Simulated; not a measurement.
Inside a calculation. Model: scattering rates of a carrier in a spherical band by Fermi's golden rule. Computed by a small Python program that keeps every step. Command: `OMP_NUM_THREADS=1 python calculate.py 3025846 3025847 out.jsonl scatter walk`. One thread of a shared host (Intel(R) Xeon(R) Processor @ 2.30GHz), about 0.01 s of CPU time with the checks. Intermediate numbers are printed to about 6 digits and carried at full precision; extremes and crossings named in words are read from the listed rows.

For isotropic or elastic processes the rate listed is the momentum relaxation rate; for polar optical scattering the out-scattering rate W and the momentum rate W (1 - (k'/k) <cos>) differ. Transfer to upper valleys is left out, so total rates above their minima (about 0.3 eV in GaAs) are too low.

Inputs (values chosen for the exercise, modelled on CdS):

| quantity | value | unit |
|---|---|---|
| effective mass m | 0.206 | m_0 |
| non-parabolicity alpha | 0.28 | 1/eV |
| static permittivity eps_s | 8.7 | - |
| high-frequency permittivity eps_inf | 5.3 | - |
| density rho | 4820 | kg/m^3 |
| sound velocity v_l | 4350 | m/s |
| acoustic deformation potential D_A | 8.7 | eV |
| optical phonon energy hbar w | 37.5 | meV |
| piezoelectric coupling K | 0.15 | - |
| ionised impurity density N_I | 3.4e+17 | 1/cm^3 |
| temperature T | 500 | K |
| carrier energy E | 62 | meV |
| alloy fraction x | 0.39 | - |
| alloy potential U | 0.94 | eV |
| equivalent cubic lattice constant a | 5.82 | angstrom |

Crystal: polar. Band: Kane. Impurity formula: Conwell-Weisskopf. Further scattering: alloy.

Constants: m_0 = 9.1093837015e-31 kg; e = 1.602176634e-19 C; hbar = 1.054571817e-34 J s; k_B = 8.617333262e-05 eV/K; k_B = 1.380649e-23 J/K; hbar = 6.582119569e-16 eV s; eps_0 = 8.8541878128e-12 F/m.

## The band at energy E

Kane band: hbar^2 k^2/(2 m) = E (1 + alpha E), speed v = hbar k/(m (1 + 2 alpha E)), states per spin, volume and energy g(E) = m k (1 + 2 alpha E)/(2 pi^2 hbar^2); overlap factors are set to 1. Masses are multiplied by m_0 and all formulas are in SI units.

wave number k = 0.583990 1/nm

speed v = 317178 m/s

g(E) = 8.27585e+19 1/(eV cm^3)

Non-parabolicity raises g(E) by a factor 1.044 and changes the speed by a factor 0.975 against a parabolic band at the same E.

## Phonon occupation

Phonon occupation N_q = 1/(exp(hbar w/(k_B T)) - 1).

N_q = 0.720607

Above the threshold emission is favoured over absorption by (N_q + 1)/N_q = exp(hbar w/k_B T) = 2.39, apart from the density of final states.

## Acoustic phonons

Acoustic deformation potential (elastic, equipartition, absorption and emission together): 1/tau = 2 pi k_B T D_A^2 g(E)/(hbar rho v_l^2).

acoustic rate = 4.52578e+12 1/s

## Polar optical phonons

Polar optical, unscreened: W = e^2 w (1/eps_inf - 1/eps_s) m (1 + 2 alpha E') ln|(k + k')/(k - k')| / (4 pi eps_0 hbar^2 k), times N_q for absorption (E' = E + hbar w) and N_q + 1 for emission (E' = E - hbar w > 0), with alpha = 0 for a parabolic band; mean cosine of the angle <cos> = (k^2 + k'^2)/(2 k k') - 1/ln|(k + k')/(k - k')|. Momentum rate of a polar process: W (1 - (k'/k) <cos>).

Polar optical processes at E:

| process | W (1/s) | <cos> | momentum rate (1/s) |
|---|---|---|---|
| optical absorption | 4.51274e+13 | 0.557257 | 1.31059e+13 |
| optical emission | 7.16802e+13 | 0.430802 | 5.23689e+13 |

The 1/q^2 coupling favours forward scattering: for absorption <cos> = 0.56 and the momentum rate is 0.29 times W.

## Ionised impurities

Singly charged impurities, momentum relaxation: 1/tau = N_I e^4 m (1 + 2 alpha E) Phi/(8 pi (eps_s eps_0)^2 hbar^3 k^3), with alpha = 0 for a parabolic band. Conwell-Weisskopf: Phi = ln(1 + y^2), y = 4 pi eps_s eps_0 E N_I^(-1/3)/e^2 (largest impact parameter N_I^(-1/3)/2).

y = 5.36702

ionised-impurity rate = 4.23913e+12 1/s

## All rates at E

Piezoelectric (elastic, unscreened, momentum relaxation): 1/tau = e^2 K^2 k_B T m (1 + 2 alpha E)/(2 pi eps_s eps_0 hbar^3 k), with alpha = 0 for a parabolic band. Alloy disorder: 1/tau = (2 pi/hbar) Omega x (1 - x) U^2 g(E), Omega = a^3/4 (other conventions for Omega rescale U). Rates add: 1/tau_m is the sum, and the mean free path is v tau_m.

Momentum relaxation rates:

| process | rate (1/s) | share (%) |
|---|---|---|
| acoustic | 4.52578e+12 | 5.33955 |
| optical absorption | 1.31059e+13 | 15.4625 |
| optical emission | 5.23689e+13 | 61.7853 |
| piezoelectric | 2.33536e+12 | 2.75528 |
| ionised impurity | 4.23913e+12 | 5.001366 |
| alloy | 8.18438e+12 | 9.65601 |

momentum relaxation time tau_m = 11.7981 fs

mean free path = 3.74209 nm

The largest rate is optical emission (62 %), then optical absorption (15 %). Caution: hbar/tau is more than half the carrier energy, so the golden rule and a sharp energy lose their meaning.

## Rates against energy

The formulas are those given above.

Momentum relaxation rates (1e12/s) and the total time:

| E (meV) | acoustic | optical absorption | optical emission | piezoelectric | ionised impurity | alloy | tau_m (fs) |
|---|---|---|---|---|---|---|---|
| 3.8 | 1.0764 | 17.2332 | 0.0000 | 9.21011 | 8.3899 | 1.9466 | 26.4157 |
| 9.4 | 1.6996 | 16.5985 | 0.0000 | 5.86962 | 10.6728 | 3.0736 | 26.3754 |
| 19.0 | 2.4326 | 15.6886 | 0.0000 | 4.14507 | 9.5862 | 4.3990 | 27.5852 |
| 34.0 | 3.2879 | 14.5774 | 0.0000 | 3.11787 | 6.9494 | 5.9459 | 29.5172 |
| 41.0 | 3.6280 | 14.1504 | 33.6190 | 2.84743 | 6.0438 | 6.5608 | 14.9590 |
| 56.0 | 4.2837 | 13.3743 | 51.7475 | 2.45133 | 4.6496 | 7.7466 | 11.8690 |
| 82.0 | 5.2756 | 12.3405 | 49.9165 | 2.04704 | 3.2424 | 9.5404 | 12.1415 |
| 130.0 | 6.8579 | 11.0334 | 41.5950 | 1.65671 | 2.0111 | 12.4018 | 13.2352 |
| 220.0 | 9.4534 | 9.5779 | 32.4396 | 1.31744 | 1.1218 | 17.0954 | 14.0834 |
| 380.0 | 13.6954 | 8.2336 | 25.2653 | 1.06024 | 0.5943 | 24.7666 | 13.5841 |

The largest rate is optical absorption from 3.80 to 34.0, optical emission from 41.0 to 380 meV. Crossing hbar w = 37.5 meV opens emission: tau_m goes from 29.5 to 15.0 fs between the two rows around it. The impurity rate goes between the last rows as E^-1.16; the acoustic rate follows g(E) and grows by a factor 12.7 over the table (10.0 for a parabolic band). At 3.8, 9.4, 19, 34, 41, 56, 82 meV hbar/tau exceeds E/2, so the golden rule loses its meaning there.

Checks made by the program: mean cosine against numerical integration over the angle (relative difference below 1e-10).
